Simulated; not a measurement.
Worked calculation: interstitial-substitutional diffusion of a fast metal impurity in a wafer (kick-out and dissociative mechanisms). Computed by a small Python program that keeps every step. Command: `OMP_NUM_THREADS=1 python calculate.py 3025714 3025715 out.jsonl kickout walk`. One thread of a shared host (Intel(R) Xeon(R) Processor @ 2.30GHz), about 0.3 s of CPU time with the checks. Intermediate numbers are printed to about 5 digits and carried at full precision; extremes and crossings named in words are read from the listed rows.

The metal moves as an interstitial A_i and dissolves on lattice sites either by kicking out a self-interstitial (A_i = A_s + I) or by filling a vacancy (A_i + V = A_s). With A_i at its solubility, local equilibrium and c = C_s/C_s*, self-interstitials and vacancies obey C_I/C_I* = 1/c and C_V/C_V* = c.

Inputs (values chosen for the exercise, loosely like those of gold in silicon): prefactor of D_i C_i* = 1.5e+21 1/(cm s); energy of D_i C_i* = 3.02 eV; prefactor of D_I C_I* = 1.6e+26 1/(cm s); energy of D_I C_I* = 4.98 eV; prefactor of D_V C_V* = 4e+22 1/(cm s); energy of D_V C_V* = 4.13 eV; prefactor of the solubility C_s* = 5.6e+22 1/cm^3; energy of C_s* = 1.76 eV; temperature T = 1025 C; wafer thickness d = 525 um; time t = 41000 s.

Constants: k_B = 8.617333262e-05 eV/K.

## Effective diffusivities

Each transport product and the solubility is prefactor x exp(-energy/(k_B T)). D_A = D_i C_i*/C_s*, D_K = D_I C_I*/C_s*, D_F = D_V C_V*/C_s*. Temperatures in kelvin are T(C) + 273.15.

solubility C_s* = 8.2296e+15 1/cm^3

D_A = 3.4374e-07 cm^2/s

D_K = 9.0157e-10 cm^2/s

D_F = 4.4965e-10 cm^2/s

D_A is 250 times D_K + D_F: in a crystal free of sinks, and as long as D_K/c stays well below D_A, the removal of self-interstitials or the supply of vacancies limits its uptake.

## Diffusivity against concentration

In defect-free silicon dc/dt = d/dx [(D_K/c^2 + D_F) dc/dx], c = 1 at both faces. D_K = D_I C_I*/C_s* and D_F = D_V C_V*/C_s*. The two terms are equal at c* = sqrt(D_K/D_F). Take c = 1, 0.5, 0.2, 0.1, 0.03 and 0.01.

c* = 1.4160

Effective diffusivity (cm^2/s):
```
c     kick-out term       total
1.00     9.0157e-10  1.3512e-09
0.50     3.6063e-09  4.0559e-09
0.20     2.2539e-08  2.2989e-08
0.10     9.0157e-08  9.0607e-08
0.03     1.0017e-06  1.0022e-06
0.01     9.0157e-06  9.0161e-06
```

c* exceeds 1, so kick-out leads at every c reached in in-diffusion. As c falls towards D_K/D_A = 0.0026 the supply of A_i no longer keeps up, and the kick-out term levels off as D_K/(c + D_K/D_A)^2.

## Closed forms

Pure kick-out: the centre rises as c_m = (2/d) sqrt(pi D_K t) while c_m is small. Pure dissociative or sink-rich cases give erfc profiles with depth 2 sqrt(D_F t) or 2 sqrt(D_A t). The short time that the interstitial metal needs to fill the wafer is neglected.

centre value c_m, closed form = 0.41052

depth 2 sqrt(D_F t) = 85.874 um

depth 2 sqrt(D_A t) = 2374.3 um

Caution: the depth 2 sqrt(D_A t) exceeds half the wafer, so in a sink-rich wafer the profiles from the two faces overlap and a single erfc no longer holds. Caution: c_m is no longer small, and the square-root law is derived for small c_m only.

## Profile at time t

Numerical solution on half the wafer: 70 cells graded towards the face (edges at (d/2)(j/70)^2.5), flux = -gradient of the potential u = -D_K/c + D_F c, start c = 1e-4, stiff integration with tolerance 1e-6; results hold three digits (further zeros are padding). Metal per area = 2 C_s* x integral of c over the half wafer.

Profile:
```
depth (um)      c  erfc with D_F alone
0.53        0.995                0.993
1.3         0.989                0.983
2.6         0.978                0.966
7.9         0.935                0.896
26          0.809                0.669
52          0.677                0.392
100         0.531               0.0996
180         0.427              0.00303
250           0.4             3.84e-05
```

centre value c, numerical = 0.4

metal dissolved per area = 2.35e+14 1/cm^2

c drops to 0.935 within 3 % of the half thickness and is 0.4 at the centre: a U-shaped profile, since D_K/c^2 is small at the faces and large inside. The closed form gives 0.411 at the centre.

Checks made by the program: numerical centre value without vacancies against the square-root law, at c_m = 0.03 (relative difference 3e-03).
